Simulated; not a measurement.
# Changing the wafers processed

Model: speciation in dilute and buffered hydrofluoric acid, oxide etch rate and bath loading. Computed by a small Python program. Command: `OMP_NUM_THREADS=1 python calculate.py 3120042 3120043 out.jsonl hfetch sweep`. One thread of a shared host (Intel(R) Xeon(R) Processor @ 2.30GHz), about 0.01 s of CPU time with the checks.

Concentrations stand for activities, NH4+ and Cl- are spectators, and water ionisation is neglected. H, F and HF2 denote the ions H+, F- and HF2-. The base temperature is 298 K.

Inputs (values chosen for the exercise, of the order of those for thermal oxide at room temperature):

| quantity | value | unit |
|---|---|---|
| HF added | 0.57 | mol/L |
| NH4F added | 1.5 | mol/L |
| HCl added | 0 | mol/L |
| K1 = [H][F]/[HF] | 0.000635 | mol/L |
| K2 = [HF2]/([HF][F]) | 4.11 | L/mol |
| K3 = [H2F2]/[HF]^2 | 2.4 | L/mol |
| rate constant of neutral HF k_a | 14 | nm L/(min mol) |
| rate constant of HF2 k_b | 48 | nm L/(min mol) |
| activation energy | 0.34 | eV |
| temperature error | 2.1 | K |
| oxide removed per wafer | 15 | nm |
| wafer diameter | 20 | cm |
| bath volume | 40 | L |

Constants: k_B = 8.617333262e-05 eV/K.

Method:
- Fluoride balance: [HF] + [F] + 2 [HF2] + 2 [H2F2] = HF added + NH4F added. Acid balance: [H] + [HF] + [HF2] + 2 [H2F2] = HF added + HCl added. For a trial [H], [HF] = [H][F]/K1, and the fluoride balance is a quadratic in [F].
- The root is refined to 1e-13 in pH = -log10 [H].
- Rate = k_a ([HF] + 2 [H2F2]) + k_b [HF2], an empirical two-term form.
- Time = oxide/rate; a temperature error changes the rate by exp((E_a/k_B)(1/298 - 1/(298 + error))) - 1.
- Loading: SiO2 + 6 HF -> 2 H + SiF6(2-) + 2 H2O. With y mol/L of oxide dissolved, 6 y of fluoride is bound and 4 y of acid is used up: the balances use fluoride - 6 y and acid - 4 y. y = wafers x area x thickness x 0.03745 mol/cm^3/volume, one face of each wafer.

One run for each value:

| wafers processed | change of the rate (%) | pH after loading | oxide dissolved y (mmol/L) |
|---|---|---|---|
| 10 | -2.893e-03 | 4.241 | 4.412e-03 |
| 30 | -8.679e-03 | 4.241 | 1.324e-02 |
| 100 | -2.893e-02 | 4.241 | 4.412e-02 |
| 300 | -8.679e-02 | 4.241 | 1.324e-01 |
| 1000 | -2.893e-01 | 4.242 | 4.412e-01 |
| 3000 | -8.684e-01 | 4.245 | 1.324e+00 |
| 10000 | -2.898e+00 | 4.255 | 4.412e+00 |

Describe the trends.

Over the rows, change of the rate (%) falls from -0.00289 to -2.90 (exponent d ln y / d ln x about 1.0 throughout); pH after loading rises from 4.241 to 4.255; oxide dissolved y (mmol/L) rises from 0.00441 to 4.41 (exponent d ln y / d ln x about 1.0 throughout).

Caution (all rows): at ionic strengths above about 0.5 mol/L activities differ much from concentrations, so pH and rates are only indicative.
